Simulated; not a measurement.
# Inputs raised by 10 %, one at a time

Model: transient enhanced diffusion after implantation: plus-n interstitials, dissolving clusters and loss to the surface. Computed by a small Python program. Command: `OMP_NUM_THREADS=1 python calculate.py 3030917 3030918 out.jsonl ted sens`. One thread of a shared host (Intel(R) Xeon(R) Processor @ 2.30GHz), about 0.01 s of CPU time with the checks.

The implant leaves n Q interstitials in clusters at depth R_p. While clusters last they hold the free interstitials at a supersaturation S = C_I/C_I*; interstitials drain to the surface, and the part f_I of the dopant diffusion that uses interstitials speeds up in proportion to S.

Inputs (values chosen for the exercise, modelled on arsenic in silicon):

| quantity | value | unit |
|---|---|---|
| dopant prefactor D0 | 8.02 | cm^2/s |
| dopant activation energy E | 3.96 | eV |
| interstitial share f_I of the diffusion | 0.4 | - |
| prefactor of D_I C_I* | 1.1e+26 | 1/(cm s) |
| activation energy of D_I C_I* | 4.96 | eV |
| prefactor S0 of the supersaturation | 4.3e-05 | - |
| energy E_S of the supersaturation | 1.5 | eV |
| implant dose Q | 1.2e+13 | 1/cm^2 |
| interstitials kept per ion n | 1.2 | - |
| depth of the damage R_p | 31 | nm |
| surface recombination length L_s | 1.1 | nm |
| starting width of the dopant profile sigma_0 | 19 | nm |
| anneal (peak) temperature T | 775 | C |
| hold time t | 100 | s |

Anneal: isothermal.

Constants: k_B = 8.617333262e-05 eV/K.

Method:
- D* = D0 exp(-E/(k_B T)); D_I C_I* = P0 exp(-E_I/(k_B T)); S = 1 + S0 exp(E_S/(k_B T)); flux to the surface J = D_I C_I* (S - 1)/(R_p + L_s); D/D* = f_I S + (1 - f_I)/S, taking vacancies as depleted to 1/S. 1 nm = 1e-7 cm.
- Temperatures in kelvin are T(C) + 273.15.
- The clusters last tau = n Q/J. If they dissolve fully at this T, the extra budget is (D/D* - 1) D* tau.
- Isothermal: T is constant for the time t. Integrate dN/dt = -J while N > 0 from N = n Q, and d(Dt)/dt = D* (D/D*) while N > 0, D* afterwards; sigma^2 = sigma_0^2 + 2 (Dt).

Runs:

| input moved | from | to | final width sigma (nm) | duration tau (s) | extra budget if complete (cm^2) | enhancement D/D* |
|---|---|---|---|---|---|---|
| base run | - | - | 19.108 | 423.24 | 8.6505e-14 | 280.89 |
| dopant prefactor D0 (cm^2/s) | 8.02 | 8.822 | 19.118 | 423.24 | 9.5155e-14 | 280.89 |
| prefactor of D_I C_I* (1/(cm s)) | 1.1e+26 | 1.21e+26 | 19.108 | 384.76 | 7.8641e-14 | 280.89 |
| implant dose Q (1/cm^2) | 1.2e+13 | 1.32e+13 | 19.108 | 465.56 | 9.5155e-14 | 280.89 |
| depth of the damage R_p (nm) | 31 | 34.1 | 19.108 | 464.11 | 9.4859e-14 | 280.89 |
| surface recombination length L_s (nm) | 1.1 | 1.21 | 19.108 | 424.69 | 8.6801e-14 | 280.89 |
| hold time t (s) | 100 | 110 | 19.118 | 423.24 | 8.6505e-14 | 280.89 |

Exponents ln(y'/y) / ln(x'/x):

| input | final width sigma | duration tau | extra budget if complete | enhancement D/D* |
|---|---|---|---|---|
| dopant prefactor D0 | 0.006 | 0.000 | 1.000 | 0 |
| prefactor of D_I C_I* | 0.000 | -1.000 | -1.000 | 0 |
| implant dose Q | 0.000 | 1.000 | 1.000 | 0 |
| depth of the damage R_p | 0.000 | 0.967 | 0.967 | 0 |
| surface recombination length L_s | 0.000 | 0.036 | 0.036 | 0 |
| hold time t | 0.006 | 0.000 | 0.000 | 0 |

Among the inputs moved here: final width sigma answers most in size to dopant prefactor D0 (exponent +0.006), and about equally to hold time t (+0.006); its exponent is below 0.0005 for prefactor of D_I C_I*, implant dose Q, depth of the damage R_p, surface recombination length L_s. Duration tau answers most in size to prefactor of D_I C_I* (exponent -1.000), and about equally to implant dose Q (+1.000); its exponent is below 0.0005 for dopant prefactor D0, hold time t. Its exponent +1.000 in implant dose Q: the clusters drain at a fixed flux. Extra budget if complete answers most in size to dopant prefactor D0 (exponent +1.000), and about equally to prefactor of D_I C_I* (-1.000), implant dose Q (+1.000); its exponent is below 0.0005 for hold time t. Its exponent -1.000 in prefactor of D_I C_I*: faster interstitial transport shortens the transient. Its exponent +1.000 in implant dose Q: each interstitial makes a fixed number of hops before it is lost. Enhancement D/D* hardly depends on these (all exponents below 0.005).

Caution (all rows): a constant S is a simplification: real clusters ripen, so S falls during the anneal; extrinsic diffusion, dopant clustering and the effect of the surface on the dopant profile are ignored.
